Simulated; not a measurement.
Charge stability of a double quantum dot, constant-interaction model with a charge sensor: two steps of the calculation.

Capacitance matrix C = [[C1, -Cm], [-Cm, C2]], C1 = G1 + X1 + Cm + L1, C2 = G2 + X2 + Cm + L2. Gate charges n1 = (G1 V1 + X1 V2)/q, n2 = (X2 V1 + G2 V2)/q. The state (N1, N2) has U = (1/2) d^T E d with d = (N1 - n1, N2 - n2) and E = q^2 C^(-1). Leads at 0 V; no tunnel coupling, spin or level spacing. The sensor reads s1 <N1> + s2 <N2>.

Inputs (values chosen for the exercise): gate 1 to dot 1 G1 = 9.1 aF; gate 2 to dot 2 G2 = 7.5 aF; gate 2 to dot 1 X1 = 1.3 aF; gate 1 to dot 2 X2 = 2.1 aF; between the dots Cm = 6.5 aF; dot 1 to leads and ground L1 = 19 aF; dot 2 to leads and ground L2 = 49 aF; sensor weight of dot 1 s1 = 0.94; sensor weight of dot 2 s2 = 0.2; temperature T = 2.4 K; voltage of gate 1 V1 = 27.2 mV; voltage of gate 2 V2 = 0.0856 mV.

Constants: q = 1.602176634e-19 C, kB = 1.380649e-23 J/K, Vt = kB T/q. Results are converted to the units shown.

Task 1. Charging energies and lever arms. E = q^2 C^(-1) holds EC1, EC2 on the diagonal and ECm off it; the lever arms are A = C^(-1) [[G1, X1], [X2, G2]] (row: dot, column: gate).

Find: C; E; lever arms; gate charges.

Result 1.

C (aF):
```
      1     2
1  35.9  -6.5
2  -6.5  65.1
```

E (meV):
```
        1       2
1  4.5451  0.4538
2  0.4538  2.5064
```

lever arms (eV/V):
```
         1        2
1  0.26410  0.05812
2  0.05863  0.12101
```

gate charges: n1 1.5456, n2 0.3605

ECm is 13.4 % of the geometric mean of EC1 and EC2.

Task 2. Energies and occupation of the charge states. U for N1, N2 = 0, 1, 2; p is proportional to exp(-U/kB T), normalised over these nine states.

E (meV):
```
           1          2
1  4.5450532  0.4538072
2  0.4538072  2.5064118
```

gate charges: n1 1.5455929, n2 0.3605220

Find: U; p; mean charges; sensor signal.

Result 2.

```
state  U (meV)       p
(0,0)    5.844  0.0000
(0,1)    5.493  0.0000
(0,2)    7.647  0.0000
(1,0)    0.929  0.1246
(1,1)    1.031  0.0761
(1,2)    3.639  0.0000
(2,0)    0.558  0.7484
(2,1)    1.114  0.0509
(2,2)    4.176  0.0000
```

mean charges: <N1> 1.799, <N2> 0.127
sensor signal = 1.717

The ground state is (2,0), 0.371 meV (1.79 kB T) below (1,0).

Numbers from a small program (`OMP_NUM_THREADS=1 python calculate.py 2470105 2470106 out.jsonl`; about 0.01 s on one thread of a shared Intel Xeon 2.30GHz).
